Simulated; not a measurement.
Changing the pull rate V: crystal pulling from the melt: segregation, interface stability, heat balance and point-defect regime. Computed by a small Python program. Command: `OMP_NUM_THREADS=1 python calculate.py 3027028 3027029 out.jsonl pull sweep`. One thread of a shared host (Intel(R) Xeon(R) Processor @ 2.30GHz), about 0.02 s of CPU time with the checks.

A dilute solute; steady pulling with a flat interface unless it is found unstable.

Inputs (values chosen for the exercise, modelled on germanium in silicon):

| quantity | value | unit |
|---|---|---|
| equilibrium coefficient k0 | 0.33 | - |
| initial melt concentration C0 | 1.2e+16 | 1/cm^3 |
| diffusivity in the melt D | 0.00029 | cm^2/s |
| kinematic viscosity nu | 0.0029 | cm^2/s |
| crystal rotation | 15 | rpm |
| gradient in the melt G_L | 4.3 | K/cm |
| solid conductivity k_S | 22.7 | W/(m K) |
| melt conductivity k_L | 56.5 | W/(m K) |
| latent heat per volume L | 4140 | J/cm^3 |
| melting point T_m | 1685 | K |
| interface energy gamma | 0.33 | J/m^2 |
| frozen fraction g | 0.83 | - |
| critical ratio xi_c | 0.13 | mm^2/(min K) |

Loss from the melt surface: none.

Constants: k_B = 1.380649e-23 J/K.

Method:
- delta = 1.61 D^(1/3) nu^(1/6) omega^(-1/2), omega = 2 pi rpm/60; k_eff = k0/[k0 + (1 - k0) exp(-V delta/D)] (Burton, Prim and Slichter); the melt at the interface is enriched by k_eff/k0.
- Axial profile: C_s = k_eff C0 (1 - g)^(k_eff - 1); bulk melt C_L = C_s/k_eff. Usable fraction: the g at which C_s has changed by 30 % from its first value (0.99 at most).
- k_S G_S = k_L G_L + L V; the largest rate for this G_S, with G_L = 0, is k_S G_S/L. Voronkov: the crystal grows vacancy-rich if V/G_S > xi_c and interstitial-rich if below; at fixed G_L the neutral rate solves V = xi_c G_S(V).
- Liquidus slope per concentration (van 't Hoff): |m| = k_B T_m^2 (1 - k0)/L. Solute gradient at the interface: G_C = (V/D) C_s (1 - k0)/k0. Constitutional supercooling sets in when |m| G_C > G_L. Critical C_s from the equality.
- Mullins-Sekerka for a thick solute layer: a ripple of wave number w grows if S(w) = -Gam w^2 - G* + |m| G_C (w* - V/D)/(w* - (1 - k0) V/D) > 0, Gam = gamma T_m/L, G* = (k_S G_S + k_L G_L)/(k_S + k_L), w* = V/(2D) + sqrt((V/(2D))^2 + w^2).
- The critical C_s is that at which the maximum of S over w is zero.

One run for each value:

| pull rate V (mm/min) | k_eff | V/G_S (mm^2/(min K)) | critical C_s (1/cm^3) | critical C_s, Mullins-Sekerka (1/cm^3) | gradient in the solid G_S (K/cm) |
|---|---|---|---|---|---|
| 0.10 | 0.33409 | 0.07277 | 5.8090e+20 | 9.5389e+20 | 13.74 |
| 0.15 | 0.33615 | 0.09828 | 3.8726e+20 | 6.7696e+20 | 15.26 |
| 0.23 | 0.33945 | 0.12999 | 2.5256e+20 | 4.8426e+20 | 17.69 |
| 0.36 | 0.34485 | 0.16632 | 1.6136e+20 | 3.5377e+20 | 21.65 |
| 0.55 | 0.35281 | 0.20058 | 1.0562e+20 | 2.7408e+20 | 27.42 |
| 0.84 | 0.36513 | 0.23182 | 6.9154e+19 | 2.2207e+20 | 36.24 |
| 1.30 | 0.38502 | 0.25887 | 4.4684e+19 | 1.8735e+20 | 50.22 |
| 2.00 | 0.41603 | 0.27974 | 2.9045e+19 | 1.6541e+20 | 71.50 |
| 3.00 | 0.46143 | 0.29443 | 1.9363e+19 | 1.5212e+20 | 101.89 |

Over the rows, k_eff rises from 0.334 to 0.461 (exponent d ln y / d ln x 0.015 between the first rows and 0.26 between the last); V/G_S (mm^2/(min K)) rises from 0.0728 to 0.294 (exponent d ln y / d ln x 0.74 between the first rows and 0.13 between the last); critical C_s (1/cm^3) falls from 5.81e20 to 1.94e19 (exponent d ln y / d ln x about -1.0 throughout). The exponent of critical C_s stays at -1: G_C is proportional to V. V/G_S grows more slowly than V because latent heat steepens G_S; its ceiling is k_S/L = 0.329 mm^2/(min K). It passes xi_c between 0.230 and 0.360 mm/min.

Caution (all rows): the onset wavelength exceeds the stirred boundary layer, so flow cuts off the solute field assumed in this theory.

Extremes, crossings and ranges named in words are read from the listed rows.
